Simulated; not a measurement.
Diffusion-limited precipitation (Ham) of oxygen in silicon, with curvature and internal gettering: one step, computed by a small program. Command: `OMP_NUM_THREADS=1 python calculate.py 3007061 3007062 out.jsonl oxyprecip walk`. One thread of a shared host (Intel(R) Xeon(R) Processor @ 2.30GHz), about 0.02 s of CPU time with the checks.

N equal spheres grow from a supersaturated solution; each draws the steady flux of an isolated sphere, and the matrix concentration C falls as they grow.

Question. Growth for the time t. dr/dt = D (C - C* exp(l/r))/(C_p r), C = C0 - (4 pi/3) N C_p (r^3 - r0^3), integrated adaptively (tolerance 1e-10); oxygen precipitated = C0 - C, its share of the excess = (C0 - C)/(C0 - C*).

Inputs (values chosen for the exercise, modelled on interstitial oxygen and iron in Czochralski silicon): oxygen concentration C0 = 7.1e+17 1/cm^3; oxygen density in the precipitate C_p = 4.6e+22 1/cm^3; precipitate density N = 2e+10 1/cm^3; starting radius r0 = 1.3 nm; temperature T = 1150 C; time t = 2.5 h.

solubility C* = 4.134749e+17 1/cm^3

diffusivity D = 1.305732e-10 cm^2/s

supersaturation S = 1.717154

capillary length l = 0.5974506 nm

Give: radius r; oxygen precipitated; share of the excess precipitated.

Answer.

radius r = 33.35 nm

oxygen precipitated = 1.429e+17 1/cm^3

share of the excess precipitated = 0.4821
